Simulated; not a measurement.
Inside a calculation. Method: Pariser-Parr-Pople SCF with singles CI, for the molecule C1=Cc2ccccc21 (SMILES; centres numbered as the heavy atoms are written). Computed by a small Python program that keeps every step. Settings: charge = 0, gamma = MN, start = huckel, damping = 0.3, iteration cap = 62, excitations kept = 9. Command: `OMP_NUM_THREADS=1 python calculate.py 30044 30045 out.jsonl` (the two numbers bound the seeds that draw the settings). One thread of a shared host (Intel(R) Xeon(R) Processor @ 2.60GHz), about 0.01 s of CPU time with the checks. Later iterations appear only in the table of the cycle.

## PPP integrals

Centres (angstrom, eV; a flat drawing with bonds scaled to 1.40 angstrom):

| centre | x | y | core charge z | W | gamma_rr |
|---|---|---|---|---|---|
| 1C | -1.95900 | 0.70000 | 1 | 11.16000 | 11.13000 |
| 2C | -1.95900 | -0.70000 | 1 | 11.16000 | 11.13000 |
| 3C | -0.55900 | -0.70000 | 1 | 11.16000 | 11.13000 |
| 4C | 0.65300 | -1.40000 | 1 | 11.16000 | 11.13000 |
| 5C | 1.86600 | -0.70000 | 1 | 11.16000 | 11.13000 |
| 6C | 1.86600 | 0.70000 | 1 | 11.16000 | 11.13000 |
| 7C | 0.65300 | 1.40000 | 1 | 11.16000 | 11.13000 |
| 8C | -0.55900 | 0.70000 | 1 | 11.16000 | 11.13000 |

Resonance integrals (eV):

| i | j | beta |
|---|---|---|
| 1 | 2 | -2.39000 |
| 2 | 3 | -2.39000 |
| 3 | 4 | -2.39000 |
| 4 | 5 | -2.39000 |
| 5 | 6 | -2.39000 |
| 6 | 7 | -2.39000 |
| 7 | 8 | -2.39000 |
| 8 | 1 | -2.39000 |
| 8 | 3 | -2.39000 |

Mataga-Nishimoto: gamma = 14.399645/(R + a), a = 2 x 14.399645/(gamma_rr + gamma_ss); H_rr = -W_r - sum_(s != r) z_s gamma_rs; H_rs = beta for bonds.

repulsion gamma_rs (eV), lower triangle:
```
          1C        2C        3C        4C        5C        6C        7C        8C
1C  11.13000
2C   5.34554  11.13000
3C   4.39863   5.34554  11.13000
4C   3.09985   3.60177   5.34629  11.13000
5C   2.68303   2.81311   3.87215   5.34457  11.13000
6C   2.81311   2.68303   3.51736   3.87199   5.34554  11.13000
7C   3.60177   3.09985   3.87251   3.51745   3.87199   5.34457  11.13000
8C   5.34554   4.39863   5.34554   3.87251   3.51736   3.87215   5.34629  11.13000
```

core matrix H (eV), lower triangle:
```
           1C         2C         3C         4C         5C         6C         7C         8C
1C  -38.44746
2C   -2.39000  -38.44746
3C    0.00000   -2.39000  -42.85802
4C    0.00000    0.00000   -2.39000  -39.81444
5C    0.00000    0.00000    0.00000   -2.39000  -38.60776
6C    0.00000    0.00000    0.00000    0.00000   -2.39000  -38.60776
7C    0.00000    0.00000    0.00000    0.00000    0.00000   -2.39000  -39.81444
8C   -2.39000    0.00000   -2.39000    0.00000    0.00000    0.00000   -2.39000  -42.85802
```

## Starting guess

pi electrons, sum of z_r less the charge = 8

Orbitals of the Hueckel matrix of the beta values.

P at the start, lower triangle:
```
          1C        2C        3C        4C        5C       6C       7C       8C
1C   1.00000
2C   0.89745   1.00000
3C   0.00000   0.21488   1.00000
4C  -0.34768   0.00000   0.72849   1.00000
5C   0.00000   0.16593   0.00000   0.56256   1.00000
6C   0.16593   0.00000  -0.34768   0.00000   0.73151  1.00000
7C   0.00000  -0.34768   0.00000  -0.17873   0.00000  0.56256  1.00000
8C   0.21488   0.00000   0.54977   0.00000  -0.34768  0.00000  0.72849  1.00000
```

## Iteration 1: Fock matrix

F_rr = H_rr + P_rr gamma_rr / 2 + sum_(s != r) P_ss gamma_rs; F_rs = H_rs - P_rs gamma_rs / 2; E = tr P (H + F) / 2 + core repulsion sum_(r<s) z_r z_s gamma_rs.

F (eV), lower triangle:
```
          1C        2C        3C        4C        5C        6C        7C        8C
1C  -5.59500
2C  -4.78867  -5.59500
3C   0.00000  -2.96432  -5.59500
4C   0.53888   0.00000  -4.33737  -5.59500
5C   0.00000  -0.23340   0.00000  -3.89332  -5.59500
6C  -0.23340   0.00000   0.61146   0.00000  -4.34517  -5.59500
7C   0.00000   0.53888   0.00000   0.31433   0.00000  -3.89332  -5.59500
8C  -2.96432   0.00000  -3.85940   0.00000   0.61146   0.00000  -4.33737  -5.59500
```

pi energy = -101.93080 eV

## Iteration 1: orbitals and new P

Diagonalise F (the basis is taken as orthonormal) and form P = 2 sum c c over the lowest orbitals; 0.3 of the old P is kept.

orbital energies (eV): -14.17009  -11.72899  -10.51777  -8.48759  -2.70241  -0.67223  0.53899  2.98009

P after iteration 1, lower triangle:
```
          1C        2C        3C        4C        5C       6C       7C       8C
1C   1.00000
2C   0.91493   1.00000
3C   0.00000   0.19556   1.00000
4C  -0.31853   0.00000   0.73568   1.00000
5C   0.00000   0.14979   0.00000   0.56328   1.00000
6C   0.14979   0.00000  -0.34573   0.00000   0.73528  1.00000
7C   0.00000  -0.31853   0.00000  -0.19868   0.00000  0.56328  1.00000
8C   0.19556   0.00000   0.54847   0.00000  -0.34573  0.00000  0.73568  1.00000
```

## Iteration 2: Fock matrix

As before.

F (eV), lower triangle:
```
          1C        2C        3C        4C        5C        6C        7C        8C
1C  -5.59500
2C  -4.83539  -5.59500
3C   0.00000  -2.91268  -5.59500
4C   0.49369   0.00000  -4.35659  -5.59500
5C   0.00000  -0.21069   0.00000  -3.89524  -5.59500
6C  -0.21069   0.00000   0.60802   0.00000  -4.35524  -5.59500
7C   0.00000   0.49369   0.00000   0.34942   0.00000  -3.89524  -5.59500
8C  -2.91268   0.00000  -3.85593   0.00000   0.60802   0.00000  -4.35659  -5.59500
```

pi energy = -101.96483 eV

## Iteration 2: orbitals and new P

As before.

orbital energies (eV): -14.16594  -11.72933  -10.52466  -8.51653  -2.67347  -0.66534  0.53933  2.97594

P after iteration 2, lower triangle:
```
          1C        2C        3C        4C        5C       6C       7C       8C
1C   1.00000
2C   0.92462   1.00000
3C   0.00000   0.18399   1.00000
4C  -0.30158   0.00000   0.73850   1.00000
5C   0.00000   0.14070   0.00000   0.56468   1.00000
6C   0.14070   0.00000  -0.34441   0.00000   0.73665  1.00000
7C   0.00000  -0.30158   0.00000  -0.21083   0.00000  0.56468  1.00000
8C   0.18399   0.00000   0.54957   0.00000  -0.34441  0.00000  0.73850  1.00000
```

## Iteration 3: Fock matrix

As before.

F (eV), lower triangle:
```
          1C        2C        3C        4C        5C        6C        7C        8C
1C  -5.59500
2C  -4.86129  -5.59500
3C   0.00000  -2.88175  -5.59500
4C   0.46742   0.00000  -4.36412  -5.59500
5C   0.00000  -0.19791   0.00000  -3.89898  -5.59500
6C  -0.19791   0.00000   0.60571   0.00000  -4.35888  -5.59500
7C   0.00000   0.46742   0.00000   0.37080   0.00000  -3.89898  -5.59500
8C  -2.88175   0.00000  -3.85888   0.00000   0.60571   0.00000  -4.36412  -5.59500
```

pi energy = -101.98161 eV

## Iteration 3: orbitals and new P

As before.

orbital energies (eV): -14.16336  -11.72958  -10.52772  -8.53303  -2.65697  -0.66228  0.53958  2.97336

P after iteration 3, lower triangle:
```
          1C        2C        3C        4C        5C       6C       7C       8C
1C   1.00000
2C   0.93006   1.00000
3C   0.00000   0.17699   1.00000
4C  -0.29163   0.00000   0.73926   1.00000
5C   0.00000   0.13557   0.00000   0.56623   1.00000
6C   0.13557   0.00000  -0.34360   0.00000   0.73682  1.00000
7C   0.00000  -0.29163   0.00000  -0.21829   0.00000  0.56623  1.00000
8C   0.17699   0.00000   0.55140   0.00000  -0.34360  0.00000  0.73926  1.00000
```

## Convergence

Stop when output and input P, before any damping, agree to 1e-7.

Course of the cycle:

| iteration | E (eV) | largest \|P(out) - P(in)\| |
|---|---|---|
| 1 | -101.9307965 | 4.16e-02 |
| 2 | -101.9648295 | 2.42e-02 |
| 3 | -101.9816108 | 1.42e-02 |
| 4 | -101.9889126 | 8.43e-03 |
| 5 | -101.9919305 | 5.07e-03 |
| 6 | -101.9931590 | 3.10e-03 |
| 7 | -101.9936634 | 1.93e-03 |
| 8 | -101.9938757 | 1.23e-03 |
| 9 | -101.9939683 | 8.14e-04 |
| 10 | -101.9940104 | 6.04e-04 |
| 11 | -101.9940303 | 4.45e-04 |
| ... | ... | ... |
| 28 | -101.9940500 | 2.08e-06 |
| 29 | -101.9940500 | 1.51e-06 |
| 30 | -101.9940500 | 1.10e-06 |
| 31 | -101.9940500 | 8.03e-07 |
| 32 | -101.9940500 | 5.84e-07 |
| 33 | -101.9940500 | 4.26e-07 |
| 34 | -101.9940500 | 3.10e-07 |
| 35 | -101.9940500 | 2.26e-07 |
| 36 | -101.9940500 | 1.64e-07 |
| 37 | -101.9940500 | 1.20e-07 |
| 38 | -101.9940500 | 8.71e-08 |

Converged in 38 iterations.

## Converged orbitals

Charges are z - P_rr.

orbital energies (eV): -14.15920  -11.73058  -10.52875  -8.55578  -2.63422  -0.66125  0.54058  2.96920

coefficients:
```
        MO1       MO2       MO3       MO4       MO5       MO6       MO7       MO8
1C  0.33901  -0.37499  -0.12440   0.47851   0.47851   0.12440  -0.37499   0.33901
2C  0.33901  -0.37499   0.12440   0.47851  -0.47851   0.12440   0.37499  -0.33901
3C  0.47183  -0.16256   0.33164  -0.37545  -0.37545  -0.33164  -0.16256   0.47183
4C  0.32009   0.23279   0.55478  -0.18858   0.18858   0.55478  -0.23279  -0.32009
5C  0.24492   0.52798   0.25836   0.30741   0.30741  -0.25836   0.52798   0.24492
6C  0.24492   0.52798  -0.25836   0.30741  -0.30741  -0.25836  -0.52798  -0.24492
7C  0.32009   0.23279  -0.55478  -0.18858  -0.18858   0.55478   0.23279   0.32009
8C  0.47183  -0.16256  -0.33164  -0.37545   0.37545  -0.33164   0.16256  -0.47183
```

pi charges: 1C 0.00000, 2C 0.00000, 3C 0.00000, 4C 0.00000, 5C 0.00000, 6C 0.00000, 7C 0.00000, 8C 0.00000

## Singles CI, singlets

Over the 9 single excitations with the smallest orbital gaps: A = (e_a - e_i) delta + 2 (ia|jb) - (ij|ab), with (pq|rs) = sum c_mp c_mq gamma_mn c_nr c_ns. f = 2/3 w |mu|^2 in atomic units, mu = sqrt2 sum c_ia sum_m c_mi c_ma R_m.

singlet CI matrix (eV), lower triangle:
```
          4>5       4>6       3>5       4>7       2>5      3>6       3>7      2>6
4>5   2.17616
4>6   0.00000   4.74000
3>5   0.00000  -0.97995   4.74000
4>7   0.06011   0.00000   0.00000   6.13787
2>5   0.06011   0.00000   0.00000   0.60438   6.13787
3>6  -0.07849   0.00000   0.00000   0.36014   0.36014  6.75750
3>7   0.00000  -0.29847  -0.09480   0.00000   0.00000  0.00000   7.44049
2>6   0.00000  -0.09480  -0.29847   0.00000   0.00000  0.00000  -0.50459  7.44049
4>8   0.45274   0.00000   0.00000  -0.05369  -0.34345  0.07096   0.00000  0.00000

         4>8
4>8  7.94793
```

singlet excitation energies (eV): 2.13630  3.71208  5.51604  5.70146  6.21310  6.98387  7.23373  7.96357  8.05815

oscillator strengths: 0.00275  0.00000  0.00001  1.22167  0.05936  0.00000  1.45044  0.23411  0.26585

## Singles CI, triplets

Over the 9 single excitations with the smallest orbital gaps: A = (e_a - e_i) delta - (ij|ab), with (pq|rs) = sum c_mp c_mq gamma_mn c_nr c_ns.

triplet CI matrix (eV), lower triangle:
```
          4>5       4>6       3>5       4>7       2>5       3>6      3>7      2>6
4>5   0.55338
4>6   0.00000   3.32437
3>5   0.00000   0.43569   3.32437
4>7   0.45021   0.00000   0.00000   4.34992
2>5   0.45021   0.00000   0.00000  -1.18356   4.34992
3>6   0.43569   0.00000   0.00000  -0.07385  -0.07385   4.09951
3>7   0.00000  -0.07385  -0.31942   0.00000   0.00000   0.00000  6.36148
2>6   0.00000  -0.31942  -0.07385   0.00000   0.00000   0.00000  0.57442  6.36148
4>8  -0.05852   0.00000   0.00000   0.64490   0.35514  -0.49352  0.00000  0.00000

         4>8
4>8  6.31554
```

triplet excitation energies (eV): 0.34868  2.86803  3.15577  3.71208  4.05849  5.49931  5.80772  6.60603  6.98387
